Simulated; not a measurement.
Gas equilibrium in the Si-H-Cl system over solid silicon: deposition, etching and selectivity. From one set of inputs to another, one input at a time. Computed by a small Python program. Command: `OMP_NUM_THREADS=1 python calculate.py 3005622 3005623 out.jsonl sicl ladder`. One thread of a shared host (Intel(R) Xeon(R) Processor @ 2.30GHz), about 0.3 s of CPU time with the checks.

Ideal gas over pure silicon; species H2, HCl, SiCl4, SiHCl3, SiH2Cl2, SiCl2; Cl2 and SiH4 are negligible. Pressures in bar.

The inputs printed are set A. Inputs not listed in the table keep their values of set A, so the rows need not describe a real material.

Inputs (values chosen for the exercise, modelled on the Si-H-Cl system):
```
quantity,value,unit
temperature T,1340,K
pressure p,1,bar
source per H2 in the feed y_s,0.013,-
HCl per H2 in the feed y_h,0.02,-
start: log10 p(HCl)/bar,-2,-
largest number of steps,60,-
```

Silicon source: SiHCl3.

dH of formation from Si, H2, Cl2 (kJ/mol): HCl -94.64, SiCl4 -659.4, SiHCl3 -500.2, SiH2Cl2 -324.1, SiCl2 -171.6

dS of formation (J/(mol K)): HCl 5.89, SiCl4 -131, SiHCl3 -100, SiH2Cl2 -91.5, SiCl2 35.9

Constants: R = 8.314462618 J/(mol K).

Method:
- Per H2: Cl = 3 y_s + y_h, H = 2 + 1 y_s + y_h, Si = y_s. Cl/H is conserved; Si/Cl is not.
- K_i = exp[-(dH_i - T dS_i)/(R T)]. Eliminating Cl2 with HCl, a species SiH_a Cl_c has p = K_i K_HCl^(-c) p(HCl)^c p(H2)^((a - c)/2) =: Q_i p(HCl)^c p(H2)^((a - c)/2).
- Two unknowns: for a trial p(HCl), p(H2) follows from the sum of pressures = p; the residual is r = log10[(sum c p)/(2 p(H2) + sum a p)] - log10(Cl/H), the sums running over all species with c chlorine and a hydrogen atoms, HCl included.
- Newton steps in log10 p(HCl) with a backward difference of 1e-6; where no p(H2) fits (a dash) the trial is lowered by 0.5 and later steps stay below it, by halving; the larger root for p(H2) is taken; stop at |r| < 1e-10.
- (Si/Cl) in equilibrium = sum of silicon species/(sum c p). Yield = 1 - (Si/Cl)eq/(Si/Cl)feed: positive for deposition, negative for etching. The feed is at the boundary when y_s/(Cl per H2) equals the equilibrium ratio.

Each row keeps all changes above it:
```
input moved,from,to,Si/Cl in equilibrium,share of chlorine as HCl,equilibrium yield
set A,-,-,0.1782,0.5265,0.1914
HCl per H2 in the feed y_h,0.02,0,0.1453,0.6254,0.5641
pressure p (bar),1,0.03,0.0986,0.7974,0.7043
source per H2 in the feed y_s,0.013,0.042,0.1905,0.5908,0.4286
```

Si/Cl in equilibrium goes from 0.178 to 0.190, a factor 1.07 in all. The largest single move comes from source per H2 in the feed y_s (a factor 1.93), and pressure p works against it (a factor 0.678). Share of chlorine as HCl goes from 0.526 to 0.591, a factor 1.12 in all. The largest single move comes from source per H2 in the feed y_s (a factor 0.741), but it runs against the net change; the largest move in the direction of the net change is pressure p (a factor 1.28). Equilibrium yield goes from 0.191 to 0.429, a factor 2.24 in all. The largest single move comes from HCl per H2 in the feed y_h (a factor 2.95), and source per H2 in the feed y_s works against it (a factor 0.609). The single moves hold for this order of the switches; the total does not depend on the order.

Extremes, crossings and ranges named in words are read from the listed rows.
